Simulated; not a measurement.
# Interstitial-substitutional diffusion of a fast metal impurity in a wafer (kick-out and dissociative mechanisms), step by step

A worked calculation. Computed by a small Python program that keeps every step. Command: `OMP_NUM_THREADS=1 python calculate.py 3006410 3006411 out.jsonl kickout walk`. One thread of a shared host (Intel(R) Xeon(R) Processor @ 2.30GHz), about 0.3 s of CPU time with the checks. Intermediate numbers are printed to about 7 digits and carried at full precision; extremes and crossings named in words are read from the listed rows.

The metal moves as an interstitial A_i and dissolves on lattice sites either by kicking out a self-interstitial (A_i = A_s + I) or by filling a vacancy (A_i + V = A_s). With A_i at its solubility, local equilibrium and c = C_s/C_s*, self-interstitials and vacancies obey C_I/C_I* = 1/c and C_V/C_V* = c.

Inputs (values chosen for the exercise, loosely like those of a heavy transition metal in silicon): prefactor of D_i C_i* = 6.9e+22 1/(cm s); energy of D_i C_i* = 3.14 eV; prefactor of D_I C_I* = 1.7e+26 1/(cm s); energy of D_I C_I* = 4.91 eV; prefactor of D_V C_V* = 4.3e+22 1/(cm s); energy of D_V C_V* = 4.13 eV; prefactor of the solubility C_s* = 2.3e+24 1/cm^3; energy of C_s* = 2.11 eV; temperature T = 1175 C; wafer thickness d = 725 um; time t = 2200 s.

Constants: k_B = 8.617333262e-05 eV/K.

## Effective diffusivities

Each transport product and the solubility is prefactor x exp(-energy/(k_B T)). D_A = D_i C_i*/C_s*, D_K = D_I C_I*/C_s*, D_F = D_V C_V*/C_s*. Temperatures in kelvin are T(C) + 273.15.

solubility C_s* = 1.043789e+17 1/cm^3

D_A = 7.808498e-06 cm^2/s

D_K = 1.331383e-08 cm^2/s

D_F = 1.745175e-09 cm^2/s

D_A is 520 times D_K + D_F: in a crystal free of sinks, and as long as D_K/c stays well below D_A, the removal of self-interstitials or the supply of vacancies limits its uptake.

## Diffusivity against concentration

In defect-free silicon dc/dt = d/dx [(D_K/c^2 + D_F) dc/dx], c = 1 at both faces. D_K = D_I C_I*/C_s* and D_F = D_V C_V*/C_s*. The two terms are equal at c* = sqrt(D_K/D_F). Take c = 1, 0.5, 0.2, 0.1, 0.03 and 0.01.

c* = 2.762053

Effective diffusivity (cm^2/s):
```
c     kick-out term         total
1.00   1.331383e-08  1.505901e-08
0.50   5.325533e-08  5.500051e-08
0.20   3.328458e-07  3.345910e-07
0.10   1.331383e-06  1.333128e-06
0.03   1.479315e-05  1.479489e-05
0.01   1.331383e-04  1.331401e-04
```

c* exceeds 1, so kick-out leads at every c reached in in-diffusion. As c falls towards D_K/D_A = 0.0017 the supply of A_i no longer keeps up, and the kick-out term levels off as D_K/(c + D_K/D_A)^2.

## Closed forms

Pure kick-out: the centre rises as c_m = (2/d) sqrt(pi D_K t) while c_m is small. Pure dissociative or sink-rich cases give erfc profiles with depth 2 sqrt(D_F t) or 2 sqrt(D_A t). The short time that the interstitial metal needs to fill the wafer is neglected.

centre value c_m, closed form = 0.2646244

depth 2 sqrt(D_F t) = 39.18870 um

depth 2 sqrt(D_A t) = 2621.350 um

Caution: the depth 2 sqrt(D_A t) exceeds half the wafer, so in a sink-rich wafer the profiles from the two faces overlap and a single erfc no longer holds.

## Profile at time t

Numerical solution on half the wafer: 70 cells graded towards the face (edges at (d/2)(j/70)^2.5), flux = -gradient of the potential u = -D_K/c + D_F c, start c = 1e-4, stiff integration with tolerance 1e-6; results hold three digits (further zeros are padding). Metal per area = 2 C_s* x integral of c over the half wafer.

Profile:
```
depth (um)      c  erfc with D_F alone
0.72        0.989                0.979
1.8         0.973                0.948
3.6         0.948                0.897
11          0.854                0.691
36          0.642                0.194
72          0.483              0.00937
140          0.35             4.37e-07
250         0.274               < 1e-7
340         0.256               < 1e-7
```

centre value c, numerical = 0.256

metal dissolved per area = 2.90e+15 1/cm^2

c drops to 0.854 within 3 % of the half thickness and is 0.256 at the centre: a U-shaped profile, since D_K/c^2 is small at the faces and large inside. The closed form gives 0.265 at the centre.

Checks made by the program: numerical centre value without vacancies against the square-root law, at c_m = 0.03 (relative difference 3e-03).
